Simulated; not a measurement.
Leakage currents through a thin dielectric. From tunnel current density back to voltage V. Computed by a small Python program. Command: `OMP_NUM_THREADS=1 python calculate.py 3011574 3011575 out.jsonl leak inv`. One thread of a shared host (Intel(R) Xeon(R) Processor @ 2.30GHz), about 0.3 s of CPU time with the checks.

Electrons leave an electrode with Fermi energy E_F above its band bottom; barriers are counted from the Fermi level, and both electrodes are alike.

Inputs (values chosen for the exercise, modelled on Al2O3): barrier height phi_B = 2.5 eV; tunnelling mass m = 0.3 m_0; thickness t = 3 nm; electrode Fermi energy E_F = 5.3 eV; electrode mass m_e = 1 m_0; temperature T = 473 K.

Stack: single layer.

Constants: k_B = 8.617333262e-05 eV/K; m_0 = 9.1093837015e-31 kg; e = 1.602176634e-19 C; hbar = 1.054571817e-34 J s; k_B = 1.380649e-23 J/K.

Method:
- Field F = V/t; equivalent oxide thickness 3.9 t/k.
- WKB: a layer of mass m, field F and barrier b(x) = b_0 - e F x gives the exponent (4 sqrt(2 m)/(3 hbar e F)) [b_0^(3/2) - max(b_0 - e F t, 0)^(3/2)] for b_0 > 0; b_0 = barrier - (E - E_F); the transmission is D(E) = exp(-sum of exponents), without image force.
- Tsu-Esaki: J = (e m_e k_B T/(2 pi^2 hbar^3)) int D(E) ln[(1 + exp((E_F - E)/k_B T))/(1 + exp((E_F - eV - E)/k_B T))] dE over the normal energy E (its change with the mass at an interface is neglected) from max(0, E_F - 3 eV) to E_F + largest barrier, by 100 Gauss-Legendre points in each part, split at E_F - 0.3 eV (if inside the range) and E_F + 8 k_B T.
- The mean energy weights E - E_F by the integrand.

Task: A run gave the result below. Find the voltage V, known to lie between 0.43 and 0.64 V.

tunnel current density = 0.007099027 A/cm^2

Result:

Each step takes the trial c = (a f_b - b f_a)/(f_b - f_a), f being the result less the target and a, b, c the logarithms of the listed values; c replaces end b, the old b replaces a if the sign of f changed, and otherwise f_a is halved.

Scan of the range:
```
voltage V (V)  tunnel current density (A/cm^2)
0.430                               0.00498269
0.459                               0.00547544
0.491                               0.00605965
0.525                               0.00673219
0.561                               0.00750947
0.599                               0.00841178
0.640                               0.00949209
```

False position (Illinois rule, in the logarithm of the input) inside the bracket:
```
step     end a     end b     trial  tunnel current density (A/cm^2)
1     0.525000  0.561000  0.541693                       0.00708380
2     0.561000  0.541693  0.542372                       0.00709842
3     0.561000  0.542372  0.542426                       0.00709958
4     0.542372  0.542426  0.542400                       0.00709903
5     0.542426  0.542400  0.542400                       0.00709903
```

Tunnel current density rises at every point of a 13-point scan of the range (every second point is shown), so one value fits; it is bracketed by 0.525 and 0.561. Answer: voltage V = 0.5424 V.
